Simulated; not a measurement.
What moves the results: k.p values derived from sp3s* tight binding at Gamma. A value that a table varies takes the place of the one given here.

sp3s* tight binding, nearest neighbours only: anion (a) at 0, cation (c) at a/4 (1,1,1), orbitals s, px, py, pz, s* on each; k in units of 2 pi/a. With phases e_j = exp(i (pi/2) k.n_j) for n = (1,1,1), (1,-1,-1), (-1,1,-1), (-1,-1,1): g0 = (e1+e2+e3+e4)/4, g1 = (e1+e2-e3-e4)/4, g2 = (e1-e2+e3-e4)/4, g3 = (e1-e2-e3+e4)/4. The diagonal holds the levels Esa, Epa, Exa (s*) and Esc, Epc, Exc. Anion-cation block: <sa|sc> = Vss g0; <sa|xc> = Vsapc g1; <xa|sc> = -Vscpa g1; <xa|xc> = Vxx g0; <xa|yc> = <ya|xc> = Vxy g3, <xa|zc> = <za|xc> = Vxy g2, <ya|zc> = <za|yc> = Vxy g1; <s*a|xc> = Vxapc g1; <xa|s*c> = -Vpaxc g1; y and z take g2 and g3 in place of g1; s-s* and s*-s* vanish.

At Gamma the states are two-level mixtures: s-like S+ (upper) and S- (lower) from [[Esa, Vss], [Vss, Esc]], p-like P- (valence) and P+ from [[Epa, Vxx], [Vxx, Epc]], and the bare s* levels. With real k in 1/angstrom and kz = 0, the phase sums over the four bonds are g0 = 1 - (a k/4)^2/2, g1 = i a kx/4, g3 = -(a/4)^2 kx ky to second order. Each mixture is written (anion, cation) with the anion part positive. c = hbar^2/2m0. No spin-orbit coupling.

Recipe: P = (a/4)(sa pc Vsapc + sc pa Vscpa) between an s and a p state ((a/4) pc Vxapc and (a/4) pa Vpaxc for s*), Ep = P^2/c for S+ to P-; m0/m = [-(a/4)^2 sa sc Vss + sum P^2/(E(S+) - E(P))]/c; L = d0 + F, M = d0 + H1, N = dN + F + H1 with d0 = -(a/4)^2 pa pc Vxx, dN = -2 (a/4)^2 pa pc Vxy, F = sum P^2/(E(P-) - E(s)) over the four s-like states, H1 = Q^2/(E(P-) - E(P+)), Q = (a/4) Vxy (pa p'c - pc p'a); g1 = -(L + 2M)/(3c), g2 = -(L - M)/(6c), g3 = -N/(6c).

Constants: hbar^2/2m0 = 3.80998211 eV angstrom^2.

Values chosen for the exercise (near a published set for GaAs, fitted to gaps, whose masses and valley positions are rough; shifted at random, so the results belong to these values and not to a real crystal):
- a = 5.651 angstrom (lattice constant)
- Esa = -8.374 eV (s level of the anion)
- Epa = 1.045 eV (p level of the anion)
- Esc = -2.666 eV (s level of the cation)
- Epc = 3.667 eV (p level of the cation)
- Exa = 8.626 eV (s* level of the anion)
- Exc = 6.758 eV (s* level of the cation)
- Vss = -6.444 eV (s-s)
- Vxx = 1.962 eV (px-px)
- Vxy = 5.086 eV (px-py)
- Vsapc = 4.475 eV (s anion, p cation)
- Vscpa = 5.757 eV (s cation, p anion)
- Vxapc = 4.819 eV (s* anion, p cation)
- Vpaxc = 4.8 eV (p anion, s* cation)

## How far the derived k.p bands hold

Couplings:
```
pair       P (eV angstrom)  E(first) - E(second) (eV)
S+ to P-          -7.63741                    1.53142
S+ to P+          -0.17212                   -3.18797
S- to P-           1.41470                  -12.56403
s*a to P-         -3.20925                    8.62970
s*c to P-          5.98050                    6.76170
```

mass = 0.11832 m0

L, M, N (eV angstrom^2): -42.7846  -9.3115  -46.9119

Along [100]: level 5 and level 2 of the full matrix against parabolas c k^2/m and L k^2, and against the two-level form that keeps S+ and the x state of P- exactly, [[EG + (c/m - P^2/EG) k^2, P k], [P k, (L + P^2/EG) k^2]]. Energies from Ev.

Levels (eV):
```
k (1/angstrom)  c: full  c: parabola  c: two-level  v: full  v: parabola  v: two-level
0.02             1.5441       1.5443        1.5442  -0.0170      -0.0171       -0.0170
0.04             1.5806       1.5829        1.5808  -0.0661      -0.0685       -0.0663
0.06             1.6364       1.6473        1.6372  -0.1431      -0.1540       -0.1439
0.09             1.7450       1.7922        1.7482  -0.2993      -0.3466       -0.3025
0.12             1.8696       1.9951        1.8783  -0.4906      -0.6161       -0.4993
0.16             2.0421       2.3557        2.0642  -0.7813      -1.0953       -0.8038
0.20             2.2075       2.8194        2.2521  -1.0984      -1.7114       -1.1441
0.30             2.5434       4.4294        2.6887  -1.9515      -3.8506       -2.1099
```

The conduction parabola stays within 10 meV up to k = 0.04 and the two-level form up to 0.12; for the light valence band, 0.04 and 0.12 (1/angstrom, among these rows; a dash would mean not even the first). At 0.2 the errors are +612 and +45 meV for the conduction band. Keeping the strongest coupling exactly removes most of that error; the rest comes from higher bands and from the lattice.

## Gap, Kane energy and mass across compounds

Sets, values chosen for the exercise (angstrom, eV):
```
name           a     Esa    Epa     Esc    Epc    Exa    Exc      Vss    Vxx    Vxy  Vsapc  Vscpa  Vxapc  Vpaxc
Ge-like    5.657    -5.9  1.616    -5.9  1.616  6.398  6.398    -6.78   1.61  4.889  5.459  5.459  5.211  5.211
GaAs-like  5.648  -8.331  1.042  -2.666  3.678  8.593  6.758   -6.476  1.958  5.061  4.486  5.772   4.86  4.821
SiC-like   4.361  -8.467  2.115  -4.861  4.338  9.628  9.352  -12.385  3.032  5.919  9.487  9.178  8.693  4.408
GaSb-like  6.094  -7.337  0.857  -3.885  2.926  6.654  5.967   -6.145  1.584  4.118  4.949  4.653  4.999  4.214
AlAs-like  5.666  -7.528  0.985  -1.167  3.577  7.496  6.704   -6.638  1.885  4.293  5.099  5.483  4.506  4.999
```

The recipe applied to five sets; the last column is EG m0/(m Ep).

Derived values:
```
name       EG (eV)  Ep (eV)  m (m0)    g1  EG m0/(m Ep)
Ge-like      0.874    15.64  0.0620  8.89         0.901
GaAs-like    1.570    15.36  0.1215  5.29         0.841
SiC-like     5.854    26.66  0.4993  2.61         0.440
GaSb-like    0.772    13.37  0.0651  7.82         0.887
AlAs-like    3.020    15.19  0.2911  3.29         0.683
```

EG spans a factor 7.6 and Ep only 1.99, so the mass follows the gap: lightest Ge-like, heaviest SiC-like, though not quite in the order of EG. The last column would be 1 if the valence band alone set the mass; it runs from 0.44 to 0.90. These are values of the model: k.p work on III-V compounds commonly uses Ep of 20 eV or more, 4 of the five rows lie below that, and a low Ep makes the mass too heavy.

## What each parameter does

The recipe applied anew. Each row changes one parameter from the base and keeps the others.

Results:
```
case                EG (eV)  Ep (eV)  m (m0)     g1     g2     g3
base                 1.5314   15.310  0.1183  5.373  1.464  2.052
Vxapc = 4.969 eV     1.5314   15.310  0.1183  5.379  1.468  2.055
a = 5.701 angstrom   1.5314   15.582  0.1163  5.468  1.490  2.089
Vxx = 2.112 eV       1.6575   15.294  0.1303  4.966  1.355  1.887
Vscpa = 5.907 eV     1.5314   15.944  0.1128  5.509  1.532  2.120
Vpaxc = 4.95 eV      1.5314   15.310  0.1183  5.402  1.479  2.067
Epa = 1.195 eV       1.4156   15.298  0.1080  5.678  1.596  2.194
Esc = -2.516 eV      1.6371   15.337  0.1277  5.164  1.360  1.948
```

The largest shifts from the base row, up to three for each result and ties (the steps differ in size, so this ranks the rows, not the parameters). EG (eV): Vxx +0.1261, Epa -0.1158, Esc +0.1057; unchanged at the printed digits by Vxapc, a, Vscpa and Vpaxc. Ep (eV): Vscpa +0.634, a +0.272, Esc +0.027; unchanged at the printed digits by Vxapc and Vpaxc. m (m0): Vxx +0.0119, Epa -0.0103, Esc +0.0094; unchanged at the printed digits by Vxapc and Vpaxc. g1: Vxx -0.406, Epa +0.306, Esc -0.209. g2: Epa +0.131, Vxx -0.109, Esc -0.104. g3: Vxx -0.166, Epa +0.142, Esc -0.104. Vxapc and Vpaxc act through the s* states, which enter F alone and leave EG, Ep and m.

Run: a small program, `OMP_NUM_THREADS=1 python calculate.py 1452374 1452375 out.jsonl`; Intel(R) Xeon(R) Processor @ 2.30GHz, one thread, shared host; about 0.01 s of CPU time with all checks.
